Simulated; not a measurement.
Inputs raised by 5 %, one at a time: heavy doping: band filling, gap narrowing, band tails and the effective intrinsic density. Computed by a small Python program. Command: `OMP_NUM_THREADS=1 python calculate.py 3018218 3018219 out.jsonl gapnarrow sens`. One thread of a shared host (Intel(R) Xeon(R) Processor @ 2.30GHz), about 0.06 s of CPU time with the checks.

An n-type crystal above its Mott density, with all dopants ionised: n = N_D - N_A, ionised centres N_I = N_D + N_A. Valleys are taken as spherical with mass m_e.

Inputs (values chosen for the exercise, modelled on 4H-SiC):
```
quantity                    value   unit
gap E_g                      3.23     eV
electron mass m_e           0.378    m_0
valleys M_c                     3      -
dielectric constant eps      9.61      -
donor density N_D           9e+19  cm^-3
compensation ratio N_A/N_D    0.5      -
temperature T                  77      K
```

Conduction band: parabolic.

Constants: a_0 = 0.529177210903 angstrom; Ry = 13.605693123 eV; k_B = 8.617333262e-05 eV/K; hbar^2/(2 m_0) = 3.80998212 eV angstrom^2; e = 1.602176634e-19 C; eps_0 = 8.8541878128e-12 F/m; e^2/(4 pi eps_0) = 14.39964548 eV angstrom.

Method:
- n = N_D (1 - ratio); Ry* = Ry m_e/eps^2, a* = a_0 eps/m_e; r_s = (3/(4 pi n))^(1/3)/a*; k_F = (3 pi^2 n/M_c)^(1/3); Mott density (0.26/a*)^3.
- n = M_c (1/(2 pi^2)) (m_e/(hbar^2/2m_0))^(3/2) int sqrt(E) f dE, f = 1/(1 + exp((E - E_F)/k_B T)); trapezoid rule in t = sqrt(E/k_B T), step 0.02 up to 12; E_F by bisection from the band edge.
- At T = 0, E_F = (hbar^2/2m_0) k_F^2/m_e; dn/dE_F uses f (1 - f)/k_B T in place of f.
- Screening: q^2 = (e/(eps eps_0)) dn/dE_F. Exchange lowers the conduction band by (1/pi) k_F e^2/(4 pi eps_0 eps) (T = 0 Hartree-Fock at k_F, taken as a rigid shift). Screening raises the valence band by (q/2) e^2/(4 pi eps_0 eps) (static Coulomb hole). The narrowing is the sum; electron correlation and carrier-ion shifts are left out. Root-mean-square potential of randomly placed ions: V_rms = (e^2/(4 pi eps_0 eps)) sqrt(2 pi N_I/q).

Runs:
```
input moved                 from        to  E_F above the band edge (meV)  gap narrowing (meV)  screening length 1/q (angstrom)  V_rms (meV)
base run                       -         -                         58.043               146.04                           6.8325       114.07
donor density N_D (cm^-3)  9e+19  9.45e+19                         60.004               147.58                           6.7746       116.39
electron mass m_e (m_0)    0.378    0.3969                         55.216               148.68                           6.6720       112.72
dielectric constant eps     9.61   10.0905                         58.043               136.57                           7.0012       109.97
temperature T (K)             77     80.85                         57.976               145.97                           6.8367       114.11
gap E_g (eV)                3.23    3.3915                         58.043               146.04                           6.8325       114.07
```

Exponents ln(y'/y) / ln(x'/x):
```
input                    E_F above the band edge  gap narrowing  screening length 1/q   V_rms
donor density N_D                          0.681          0.214                -0.174   0.413
electron mass m_e                         -1.023          0.367                -0.487  -0.244
dielectric constant eps                    0.000         -1.374                 0.500  -0.750
temperature T                             -0.023         -0.010                 0.013   0.006
gap E_g                                    0.000          0.000                 0.000   0.000
```

Which inputs matter most for each result?

Among the inputs moved here: E_F above the band edge answers most in size to electron mass m_e (exponent -1.023), next to donor density N_D (+0.681); its exponent is below 0.0005 for dielectric constant eps, gap E_g. Its exponent +0.681 in donor density N_D: the exponent of a degenerate parabolic band. Its exponent -1.023 in electron mass m_e: the exponent of E_F = hbar^2 k_F^2/2m. gap narrowing answers most in size to dielectric constant eps (exponent -1.374), next to electron mass m_e (+0.367); its exponent is below 0.0005 for gap E_g. Screening length 1/q answers most in size to dielectric constant eps (exponent +0.500), next to electron mass m_e (-0.487); its exponent is below 0.0005 for gap E_g. Its exponent -0.174 in donor density N_D: the exponent of Thomas-Fermi screening in a parabolic band. Its exponent +0.013 in temperature T: degenerate screening does not depend on T. V_rms answers most in size to dielectric constant eps (exponent -0.750), next to donor density N_D (+0.413); its exponent is below 0.0005 for gap E_g.

Caution (all rows): V_rms exceeds both E_F and k_B T, so band tails reshape the edge. Caution (all rows): the screening length is well below a*, where static Thomas-Fermi screening overstates the Coulomb hole. Caution (all rows): r_s is above 1.2, where these high-density terms are rough.
